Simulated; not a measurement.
# From one set of inputs to another, one input at a time

Model: low-temperature mobility of a two-dimensional electron gas with static screening. Computed by a small Python program. Command: `OMP_NUM_THREADS=1 python calculate.py 3020738 3020739 out.jsonl twodeg ladder`. One thread of a shared host (Intel(R) Xeon(R) Processor @ 2.30GHz), about 0.06 s of CPU time with the checks.

One subband is filled, the gas is degenerate and scatters at the Fermi circle; one permittivity serves on both sides of the interface. All formulas are in SI units, masses times m_0. Piezoelectric and polar phonons are left out, and n_s is taken as set by a gate, independent of N_i.

The inputs printed are set A. Set A is modelled on a ZnO heterojunction; the values taken over come from a set modelled on a strained silicon well. Inputs not listed in the table keep their values of set A, so the rows need not describe a real material.

Inputs (values chosen for the exercise, modelled on a ZnO heterojunction):
```
quantity                                        value    unit
in-plane mass m                                 0.292     m_0
mass across the layer m_z                       0.306     m_0
permittivity eps                                 8.15       -
valley degeneracy g_v                               1       -
sheet density n_s                             8.8e+11  1/cm^2
depletion charge N_d                          2.2e+10  1/cm^2
roughness height Delta                           0.68      nm
correlation length Lambda                         9.8      nm
remote charge density N_i                     1.5e+11  1/cm^2
distance d of the charges from the interface       16      nm
density rho                                      5610  kg/m^3
sound velocity v_l                               6760     m/s
deformation potential D_A                         7.5      eV
temperature T                                      40       K
```

Wave function: Fang-Howard. Roughness spectrum: exponential.

Constants: m_0 = 9.1093837015e-31 kg; e = 1.602176634e-19 C; eps_0 = 8.8541878128e-12 F/m; hbar = 1.054571817e-34 J s; k_B = 1.380649e-23 J/K.

Method:
- k_F = sqrt(2 pi n_s/g_v); E_F = hbar^2 k_F^2/(2 m); q_TF = g_v m e^2/(2 pi eps eps_0 hbar^2); Fang-Howard parameter b = [12 m_z e^2 (N_d + 11 n_s/32)/(eps eps_0 hbar^2)]^(1/3), mean depth 3/b; effective field F = e (N_d + n_s/2)/(eps eps_0).
- Form factors with u = q/b: screening G(q) = [1 + 9u/8 + 3u^2/8]/(1 + u)^3, remote charge P(q) = exp(-q d)/(1 + u)^3. Dielectric function eps(q) = 1 + q_TF G(q)/q, with q = 2 k_F sin(theta/2).
- Roughness: <|U|^2> = (e F)^2 S(q), S = pi Delta^2 Lambda^2/(1 + q^2 Lambda^2/2)^(3/2).
- 1/tau_t = (m/(pi hbar^3)) int_0^pi (1 - cos theta) <|U|^2>/eps(q)^2 dtheta; the quantum rate 1/tau_q drops the factor (1 - cos theta); 200 Gauss-Legendre points in s with theta = pi s^2, s from 0 to 1; mu = e tau_t/m.
- Remote charges: <|U|^2> = N_i [e^2 P(q)/(2 eps eps_0 q)]^2.
- Unscreened deformation potential in equipartition: 1/tau = m D_A^2 k_B T I/(rho v_l^2 hbar^3), I = int |psi|^4 dz = 3 b/16 for the Fang-Howard function (used for both wave-function options); mu = e tau/m. Bloch-Grueneisen temperature T_BG = 2 hbar v_l k_F/k_B.
- At the Fermi circle the rates add, so 1/mu is the sum; sheet resistance 1/(n_s e mu); mean free path hbar k_F mu/e; the quantum time adds the rates 1/tau_q, with the isotropic acoustic rate e/(m mu).

Each row keeps all changes above it:
```
input moved                                           from       to  mobility mu (cm^2/(V s))  roughness mobility (cm^2/(V s))  Dingle ratio tau_t/tau_q
set A                                                    -        -                     10032                            11938                    1.3035
mass across the layer m_z (m_0)                      0.306    0.941                     11281                            15228                    1.3777
depletion charge N_d (1/cm^2)                      2.2e+10  6.8e+10                      9869                            12931                    1.3279
temperature T (K)                                       40       20                     11161                            12931                    1.3708
remote charge density N_i (1/cm^2)                 1.5e+11  2.7e+10                     11216                            12931                    1.0362
roughness height Delta (nm)                           0.68     0.55                     16021                            19766                    1.0703
distance d of the charges from the interface (nm)       16      5.9                     15722                            19766                    1.1906
deformation potential D_A (eV)                         7.5      9.4                     14225                            19766                    1.1725
```

Mobility mu goes from 10000 to 14200, a factor 1.42 in all. The largest single move comes from roughness height Delta (a factor 1.43), and depletion charge N_d works against it (a factor 0.875). Roughness mobility goes from 11900 to 19800, a factor 1.66 in all. The largest single move comes from roughness height Delta (a factor 1.53), and depletion charge N_d works against it (a factor 0.849). Dingle ratio tau_t/tau_q goes from 1.30 to 1.17, a factor 0.900 in all. The largest single move comes from remote charge density N_i (a factor 0.756), and distance d of the charges from the interface works against it (a factor 1.11). The single moves hold for this order of the switches; the total does not depend on the order.

Caution (rows set A, mass across the layer m_z, depletion charge N_d): k_B T exceeds a quarter of E_F, so scattering at the Fermi circle alone and zero-temperature screening are rough. Caution (rows temperature T, remote charge density N_i, roughness height Delta, distance d of the charges from the interface, deformation potential D_A): T is below the Bloch-Grueneisen temperature T_BG, so equipartition fails: the acoustic mobility is only a lower bound and the acoustic share of 1/mu is overstated.

Extremes, crossings and ranges named in words are read from the listed rows.
